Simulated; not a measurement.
Worked calculation: liquidus of a compound AB in a simple-solution melt, liquid-phase epitaxy and vapour pressures. Computed by a small Python program that keeps every step. Command: `OMP_NUM_THREADS=1 python calculate.py 3007299 3007300 out.jsonl liq35 walk`. One thread of a shared host (Intel(R) Xeon(R) Processor @ 2.30GHz), about 0.05 s of CPU time with the checks. Intermediate numbers are printed to about 7 digits and carried at full precision; extremes and crossings named in words are read from the listed rows.

x is the atom fraction of B in the melt. The melt is a simple solution: R T ln gamma_B = W (1 - x)^2, R T ln gamma_A = W x^2, W = a + b T. The solid AB is stoichiometric.

Inputs (values chosen for the exercise, modelled on GaP for the melt): melting point T_F = 1740 K; entropy of fusion S_F = 68.3 J/(mol K); interaction a = 11.8 kJ/mol; interaction slope b = -20 J/(mol K); saturation temperature T = 1339 K; step dT = 6 K; cooling rate c = 0.11 K/min; growth time t = 0.93 min; diffusivity in the melt D = 2.6e-05 cm^2/s; molar volume of the melt V_L = 12.8 cm^3/mol; lattice constant a0 = 5.451 angstrom; melt depth w = 8 mm; heat of evaporation of A = 249 kJ/mol; entropy of evaporation of A = 104 J/(mol K); heat of evaporation of B as (1/2) B2 = 81.2 kJ/mol; entropy of evaporation of B as (1/2) B2 = 66.2 J/(mol K).

Growth programme: step cooling.

Constants: R = 8.314462618 J/(mol K); N_A = 6.02214076e+23 1/mol; k_B = 8.617333262e-05 eV/K.

## Solubility on the A-rich side

Liquidus (Vieland): f(x) = R T ln[4 x (1 - x)] + 2 W (1/2 - x)^2 + S_F (T_F - T) = 0. Newton steps with f' = (1 - 2x)[R T/(x (1 - x)) - 2 W], from the dilute estimate x = (1/4) exp[-(S_F (T_F - T) + W/2)/(R T)]; stop below 1e-13; f under 1e-6 shown as 0.

W = -14.98 kJ/mol

Newton steps:
```
step           x      f (J/mol)  f' (J/mol)
1     0.04185225   7.254400e+02    281841.6
2     0.03927832  -2.219795e+01    299458.7
3     0.03935245  -1.999867e-02    298919.4
4     0.03935251              0    298919.0
```

solubility x = 0.03935251

The dilute estimate is 1.064 of the root. An ideal melt (W = 0) would dissolve x = 0.0218; the B-rich branch lies at 1 - x.

## Slope of the liquidus

dx/dT = -(df/dT)/f', df/dT = R ln[4 x (1 - x)] + 2 b (1/2 - x)^2 - S_F, f' = (1 - 2x)[R T/(x (1 - x)) - 2 W]. Concentrations: C_L = x N_A/V_L in the melt, C_S = 4/a0^3 in the solid; m = dT/dC_L.

dx/dT = 3.094292e-04 1/K

C_L = 1.851456e+21 1/cm^3

C_S = 2.469627e+22 1/cm^3

slope m = 6.869066e-20 K cm^3

apparent heat of solution k_B T^2 d ln x/dT = 1.214851 eV

## Layer thickness

Semi-infinite melt (Hsieh): step d = 2 dT sqrt(D t/pi)/(C_S m); ramp d = (4/3) c sqrt(D/pi) t^(3/2)/(C_S m); supercooling is their sum. A melt of depth w can give at most w (undercooling)/(C_S m).

thickness d = 1.520131 micrometre

largest thickness from this melt = 28.29516 micrometre

sqrt(D t)/w = 0.04761171

The layer uses 5 % of what the melt could give.

## Three programmes

The formulas are those given above.

Thickness (micrometre):
```
t (min)      step          ramp  supercooling  sqrt(D t) (mm)
0.2      0.704944  1.723196e-03      0.706667        0.176635
0.5      1.114614  6.811529e-03      1.121425        0.279285
1.0      1.576302  1.926591e-02      1.595568        0.394968
2.0      2.229228  5.449224e-02      2.283720        0.558570
5.0      3.524719  2.153995e-01      3.740118        0.883176
10.0     4.984705  6.092417e-01      5.593947        1.249000
20.0     7.049437  1.723196e+00      8.772633        1.766352
```

Step cooling goes as t^(1/2), ramp cooling as t^(3/2); they are equal at t = 3 dT/(2 c) = 81.8 min. The local exponent of their sum runs from 0.50 to 0.65. Rows with sqrt(D t) above about half the depth of 8 mm are overestimates.

## Vapour pressures and congruent evaporation

Over the A-rich liquidus: p_A = gamma_A (1 - x) exp(S_A/R - H_A/(R T)), p_B2 = [gamma_B x exp(S_B/R - H_B/(R T))]^2, in bar. Free evaporation is congruent while the A flux over this liquidus is at least the B flux; with A and B2 taken as equal in mass for the estimate, T_c solves p_A = 2 p_B2.

log10 p_A = -4.299391

log10 p_B2 = -3.308002

congruent temperature T_c = 1089.933 K

T is above T_c: in vacuum B leaves faster and droplets of A form unless a B flux is supplied.

## The liquidus

The formulas are those given above.

Solubility; ideal: W = 0; dilute: (1/4) exp[-(S_F (T_F - T) + W/2)/(R T)]:
```
T (K)             x         ideal        dilute  W (kJ/mol)
870    9.964792e-05  6.767264e-05  9.965336e-05       -5.60
1009   1.070932e-03  6.510297e-04  1.072074e-03       -8.38
1148   6.433162e-03  3.629139e-03  6.488028e-03      -11.16
1288   2.581788e-02  1.419650e-02  2.685584e-02      -13.96
1427   7.430832e-02  4.310871e-02  8.352211e-02      -16.74
1566   1.678780e-01  1.131620e-01  2.123673e-01      -19.52
1670   2.861456e-01  2.301384e-01  3.856559e-01      -21.60
1723   3.943092e-01  3.604902e-01  5.084115e-01      -22.66
```

x over the ideal value is 1.47 in the first row and 1.09 in the last, and lies between 1.09 and 1.82: W > 0 lowers the solubility and W < 0 raises it, by about exp(-W/(2 R T)) when dilute. The dilute form is within 5 % in 4 of the eight rows. Near T_F the liquidus closes as a parabola about x = 1/2.

Checks made by the program: x against bracketed root finding (relative difference below 1e-10).
